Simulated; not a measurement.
Inside a calculation. Method: Pariser-Parr-Pople SCF with singles CI, for the molecule c1ccc[cH+]cc1 (SMILES; centres numbered as the heavy atoms are written). Computed by a small Python program that keeps every step. Settings: charge = 1, gamma = MN, start = huckel, damping = 0, iteration cap = 62, excitations kept = 4. Command: `OMP_NUM_THREADS=1 python calculate.py 29031 29032 out.jsonl` (the two numbers bound the seeds that draw the settings). One thread of a shared host (Intel(R) Xeon(R) Processor @ 2.60GHz), about 0.01 s of CPU time with the checks. Later iterations appear only in the table of the cycle.

## PPP integrals

Centres (angstrom, eV; a flat drawing with bonds scaled to 1.40 angstrom):
```
centre          x          y  core charge z          W   gamma_rr
1C       1.613000   0.000000              1  11.160000  11.130000
2C       1.006000   1.261000              1  11.160000  11.130000
3C      -0.359000   1.573000              1  11.160000  11.130000
4C      -1.454000   0.700000              1  11.160000  11.130000
5C      -1.454000  -0.700000              1  11.160000  11.130000
6C      -0.359000  -1.573000              1  11.160000  11.130000
7C       1.006000  -1.261000              1  11.160000  11.130000
```

Resonance integrals (eV):
```
i  j       beta
1  2  -2.390000
2  3  -2.390000
3  4  -2.390000
4  5  -2.390000
5  6  -2.390000
6  7  -2.390000
7  1  -2.390000
```

Mataga-Nishimoto: gamma = 14.399645/(R + a), a = 2 x 14.399645/(gamma_rr + gamma_ss); H_rr = -W_r - sum_(s != r) z_s gamma_rs; H_rs = beta for bonds.

repulsion gamma_rs (eV), lower triangle:
```
           1C         2C         3C         4C         5C         6C         7C
1C  11.130000
2C   5.346553  11.130000
3C   3.773205   5.345136  11.130000
4C   3.243428   3.772577   5.344721  11.130000
5C   3.243428   3.243355   3.772727   5.345539  11.130000
6C   3.773205   3.243627   3.243332   3.772727   5.344721  11.130000
7C   5.346553   3.773721   3.243627   3.243355   3.772577   5.345136  11.130000
```

core matrix H (eV), lower triangle:
```
            1C          2C          3C          4C          5C          6C          7C
1C  -35.886373
2C   -2.390000  -35.884967
3C    0.000000   -2.390000  -35.882748
4C    0.000000    0.000000   -2.390000  -35.882347
5C    0.000000    0.000000    0.000000   -2.390000  -35.882347
6C    0.000000    0.000000    0.000000    0.000000   -2.390000  -35.882748
7C   -2.390000    0.000000    0.000000    0.000000    0.000000   -2.390000  -35.884967
```

## Starting guess

pi electrons, sum of z_r less the charge = 6

Orbitals of the Hueckel matrix of the beta values.

P at the start, lower triangle:
```
           1C         2C         3C         4C        5C        6C        7C
1C   0.857143
2C   0.641994   0.857143
3C   0.158559   0.641994   0.857143
4C  -0.229125   0.158559   0.641994   0.857143
5C  -0.229125  -0.229125   0.158559   0.641994  0.857143
6C   0.158559  -0.229125  -0.229125   0.158559  0.641994  0.857143
7C   0.641994   0.158559  -0.229125  -0.229125  0.158559  0.641994  0.857143
```

## Iteration 1: Fock matrix

F_rr = H_rr + P_rr gamma_rr / 2 + sum_(s != r) P_ss gamma_rs; F_rs = H_rs - P_rs gamma_rs / 2; E = tr P (H + F) / 2 + core repulsion sum_(r<s) z_r z_s gamma_rs.

F (eV), lower triangle:
```
           1C         2C         3C         4C         5C         6C         7C
1C  -9.922339
2C  -4.106228  -9.922138
3C  -0.299139  -4.105773  -9.921821
4C   0.371575  -0.299089  -4.105640  -9.921764
5C   0.371575   0.371567  -0.299101  -4.105902  -9.921764
6C  -0.299139   0.371598   0.371564  -0.299101  -4.105640  -9.921821
7C  -4.106228  -0.299180   0.371598   0.371567  -0.299089  -4.105773  -9.922138
```

pi energy = -81.004213 eV

## Iteration 1: orbitals and new P

Diagonalise F (the basis is taken as orthonormal) and form P = 2 sum c c over the lowest orbitals.

orbital energies (eV): -17.988820  -15.578639  -15.578084  -7.092379  -7.092291  -3.061831  -3.061743

P after iteration 1, lower triangle:
```
           1C         2C         3C         4C        5C        6C        7C
1C   0.857177
2C   0.642005   0.857159
3C   0.158550   0.641989   0.857120
4C  -0.229112   0.158564   0.641981   0.857133
5C  -0.229112  -0.229111   0.158579   0.642009  0.857133
6C   0.158550  -0.229150  -0.229130   0.158579  0.641981  0.857120
7C   0.642005   0.158533  -0.229150  -0.229111  0.158564  0.641989  0.857159
```

## Iteration 2: Fock matrix

As before.

F (eV), lower triangle:
```
           1C         2C         3C         4C         5C         6C         7C
1C  -9.922216
2C  -4.106257  -9.922074
3C  -0.299120  -4.105759  -9.921850
4C   0.371555  -0.299096  -4.105606  -9.921862
5C   0.371555   0.371544  -0.299137  -4.105941  -9.921862
6C  -0.299120   0.371638   0.371572  -0.299137  -4.105606  -9.921850
7C  -4.106257  -0.299129   0.371638   0.371544  -0.299096  -4.105759  -9.922074
```

pi energy = -81.004213 eV

## Iteration 2: orbitals and new P

As before.

orbital energies (eV): -17.988819  -15.578635  -15.578088  -7.092388  -7.092282  -3.061917  -3.061656

P after iteration 2, lower triangle:
```
           1C         2C         3C         4C        5C        6C        7C
1C   0.857177
2C   0.642006   0.857160
3C   0.158552   0.641988   0.857117
4C  -0.229107   0.158561   0.641977   0.857135
5C  -0.229107  -0.229109   0.158580   0.642016  0.857135
6C   0.158552  -0.229153  -0.229136   0.158580  0.641977  0.857117
7C   0.642006   0.158532  -0.229153  -0.229109  0.158561  0.641988  0.857160
```

## Iteration 3: Fock matrix

As before.

F (eV), lower triangle:
```
           1C         2C         3C         4C         5C         6C         7C
1C  -9.922214
2C  -4.106260  -9.922076
3C  -0.299124  -4.105757  -9.921849
4C   0.371547  -0.299092  -4.105595  -9.921860
5C   0.371547   0.371541  -0.299139  -4.105960  -9.921860
6C  -0.299124   0.371644   0.371582  -0.299139  -4.105595  -9.921849
7C  -4.106260  -0.299127   0.371644   0.371541  -0.299092  -4.105757  -9.922076
```

pi energy = -81.004213 eV

## Iteration 3: orbitals and new P

As before.

orbital energies (eV): -17.988819  -15.578637  -15.578087  -7.092392  -7.092277  -3.061917  -3.061657

P after iteration 3, lower triangle:
```
           1C         2C         3C         4C        5C        6C        7C
1C   0.857177
2C   0.642007   0.857161
3C   0.158553   0.641988   0.857116
4C  -0.229106   0.158560   0.641975   0.857135
5C  -0.229106  -0.229108   0.158580   0.642019  0.857135
6C   0.158553  -0.229154  -0.229138   0.158580  0.641975  0.857116
7C   0.642007   0.158531  -0.229154  -0.229108  0.158560  0.641988  0.857161
```

## Convergence

Stop when output and input P, before any damping, agree to 1e-7.

Course of the cycle:
```
iteration        E (eV)  largest |P(out) - P(in)|
1          -81.00421266                  3.46e-05
2          -81.00421269                  7.21e-06
3          -81.00421269                  2.94e-06
4          -81.00421269                  1.29e-06
5          -81.00421269                  5.91e-07
6          -81.00421269                  2.80e-07
7          -81.00421269                  1.36e-07
8          -81.00421269                  6.73e-08
```

Converged in 8 iterations.

## Converged orbitals

Charges are z - P_rr.

orbital energies (eV): -17.988819  -15.578638  -15.578086  -7.092396  -7.092273  -3.061917  -3.061657

coefficients:
```
         MO1        MO2        MO3        MO4        MO5        MO6        MO7
1C  0.378078   0.534457   0.000000   0.534469   0.000000   0.000000   0.534561
2C  0.378022   0.333200   0.417921  -0.118924   0.521111   0.231917  -0.481595
3C  0.377927  -0.119017   0.521118  -0.481622  -0.231944  -0.417898   0.333236
4C  0.377887  -0.481654   0.231902   0.333270  -0.417906   0.521130  -0.118920
5C  0.377887  -0.481654  -0.231902   0.333270   0.417906  -0.521130  -0.118920
6C  0.377927  -0.119017  -0.521118  -0.481622   0.231944   0.417898   0.333236
7C  0.378022   0.333200  -0.417921  -0.118924  -0.521111  -0.231917  -0.481595
```

pi charges: 1C 0.142824, 2C 0.142838, 3C 0.142885, 4C 0.142865, 5C 0.142865, 6C 0.142885, 7C 0.142838

Within a degenerate level the vectors are fixed only up to a rotation; this is one choice.

## Singles CI, singlets

Over the 4 single excitations with the smallest orbital gaps: A = (e_a - e_i) delta + 2 (ia|jb) - (ij|ab), with (pq|rs) = sum c_mp c_mq gamma_mn c_nr c_ns. f = 2/3 w |mu|^2 in atomic units, mu = sqrt2 sum c_ia sum_m c_mi c_ma R_m.

singlet CI matrix (eV), lower triangle:
```
           3>4       3>5       2>4       2>5
3>4   5.511206
3>5   0.000000  5.511428
2>4   0.000000  0.787716  5.511488
2>5  -0.787417  0.000000  0.000000  5.511364
```

singlet excitation energies (eV): 4.723742  4.723868  6.298702  6.299175

oscillator strengths: 0.000000  0.000000  1.434265  1.434674

## Singles CI, triplets

Over the 4 single excitations with the smallest orbital gaps: A = (e_a - e_i) delta - (ij|ab), with (pq|rs) = sum c_mp c_mq gamma_mn c_nr c_ns.

triplet CI matrix (eV), lower triangle:
```
          3>4       3>5       2>4       2>5
3>4  3.363623
3>5  0.000000  3.363916
2>4  0.000000  0.000013  3.364388
2>5  0.000013  0.000000  0.000000  3.364304
```

triplet excitation energies (eV): 3.363623  3.363916  3.364304  3.364388
